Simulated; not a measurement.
Worked calculation: speciation in dilute and buffered hydrofluoric acid, oxide etch rate and bath loading. Computed by a small Python program that keeps every step. Command: `OMP_NUM_THREADS=1 python calculate.py 3121582 3121583 out.jsonl hfetch walk`. One thread of a shared host (Intel(R) Xeon(R) Processor @ 2.30GHz), about 0.01 s of CPU time with the checks. Intermediate numbers are printed to about 5 digits and carried at full precision; extremes and crossings named in words are read from the listed rows.

Concentrations stand for activities, NH4+ and Cl- are spectators, and water ionisation is neglected. H, F and HF2 denote the ions H+, F- and HF2-. The base temperature is 298 K.

Inputs (values chosen for the exercise, of the order of those for thermal oxide at room temperature):

| quantity | value | unit |
|---|---|---|
| HF added | 0.089 | mol/L |
| NH4F added | 0 | mol/L |
| HCl added | 0 | mol/L |
| K1 = [H][F]/[HF] | 0.000751 | mol/L |
| K2 = [HF2]/([HF][F]) | 4.04 | L/mol |
| K3 = [H2F2]/[HF]^2 | 0 | L/mol |
| rate constant of neutral HF k_a | 17 | nm L/(min mol) |
| rate constant of HF2 k_b | 64 | nm L/(min mol) |
| activation energy | 0.41 | eV |
| temperature error | 2.4 | K |
| oxide removed per wafer | 1.3 | nm |
| wafer diameter | 15 | cm |
| bath volume | 40 | L |
| wafers processed | 2000 | - |

Constants: k_B = 8.617333262e-05 eV/K.

## One trial

Fluoride balance: [HF] + [F] + 2 [HF2] + 2 [H2F2] = HF added + NH4F added. Acid balance: [H] + [HF] + [HF2] + 2 [H2F2] = HF added + HCl added. For a trial [H], [HF] = [H][F]/K1, and the fluoride balance is a quadratic in [F]. Take pH = 3. The residual is the left side of the acid balance less the right.

[F] = 0.033112 mol/L

[HF] = 0.044091 mol/L

[HF2] = 0.0058982 mol/L

[H2F2] = 0 mol/L

residual = -0.038011 mol/L

The residual is negative, so the pH lies below 3.

## Bisection in pH

Ten halvings of the interval from -1 to 7; a positive residual moves the lower end up.

Steps:

| step | low | high | trial pH | residual (mol/L) |
|---|---|---|---|---|
| 1 | -1.000000 | 7.0000 | 3.0000 | -3.8011e-02 |
| 2 | -1.000000 | 3.0000 | 1.0000 | 9.9106e-02 |
| 3 | 1.000000 | 3.0000 | 2.0000 | 2.1441e-03 |
| 4 | 2.000000 | 3.0000 | 2.5000 | -1.6439e-02 |
| 5 | 2.000000 | 2.5000 | 2.2500 | -7.0832e-03 |
| 6 | 2.000000 | 2.2500 | 2.1250 | -2.5438e-03 |
| 7 | 2.000000 | 2.1250 | 2.0625 | -2.3318e-04 |
| 8 | 2.000000 | 2.0625 | 2.0312 | 9.4505e-04 |
| 9 | 2.031250 | 2.0625 | 2.0469 | 3.5360e-04 |
| 10 | 2.046875 | 2.0625 | 2.0547 | 5.9657e-05 |

## Equilibrium

The root is refined to 1e-13 in pH = -log10 [H].

pH = 2.0563

[F] = 0.0066775 mol/L

[HF] = 0.078108 mol/L

[HF2] = 0.0021071 mol/L

[H2F2] = 0 mol/L

The largest share of the fluorine, 88 %, is in HF.

## Etch rate

Rate = k_a ([HF] + 2 [H2F2]) + k_b [HF2], an empirical two-term form. Time = oxide/rate; a temperature error changes the rate by exp((E_a/k_B)(1/298 - 1/(298 + error))) - 1.

etch rate = 1.4627 nm/min

share of HF2 in the rate = 9.2197 %

etch time = 53.326 s

rate change from the temperature error = 13.605 %

## Trading HF for NH4F at fixed fluoride

Total fluoride is held at HF + NH4F added, without HCl; x is the share added as HF.

Against x:

| x | pH | [F] (mol/L) | [HF] (mol/L) | [HF2] (mol/L) | rate (nm/min) |
|---|---|---|---|---|---|
| 0.05 | 4.5266 | 0.083465 | 0.003306 | 0.0011146 | 0.1275 |
| 0.15 | 3.9760 | 0.072747 | 0.010236 | 0.0030083 | 0.3665 |
| 0.30 | 3.5536 | 0.057592 | 0.021433 | 0.0049870 | 0.6835 |
| 0.40 | 3.3382 | 0.048138 | 0.029420 | 0.0057214 | 0.8663 |
| 0.50 | 3.1407 | 0.039234 | 0.037787 | 0.0059895 | 1.0257 |
| 0.60 | 2.9475 | 0.030923 | 0.046466 | 0.0058051 | 1.1615 |
| 0.75 | 2.6439 | 0.019754 | 0.059714 | 0.0047657 | 1.3201 |
| 0.90 | 2.2999 | 0.010779 | 0.071954 | 0.0031335 | 1.4238 |
| 1.00 | 2.0563 | 0.006677 | 0.078108 | 0.0021071 | 1.4627 |

[HF2] is largest at x = 0.5 and the rate at x = 1 among these rows; HF2 needs both HF and F.

## Bath loading

Loading: SiO2 + 6 HF -> 2 H + SiF6(2-) + 2 H2O. With y mol/L of oxide dissolved, 6 y of fluoride is bound and 4 y of acid is used up: the balances use fluoride - 6 y and acid - 4 y. y = wafers x area x thickness x 0.03745 mol/cm^3/volume, one face of each wafer.

oxide dissolved y = 0.043017 mmol/L

pH after loading = 2.0548

rate after loading = 1.4585 nm/min

change of the rate = -0.29025 %

Checks made by the program: charge balance [H] + [NH4] = [F] + [HF2] + [Cl] (relative difference below 1e-10).
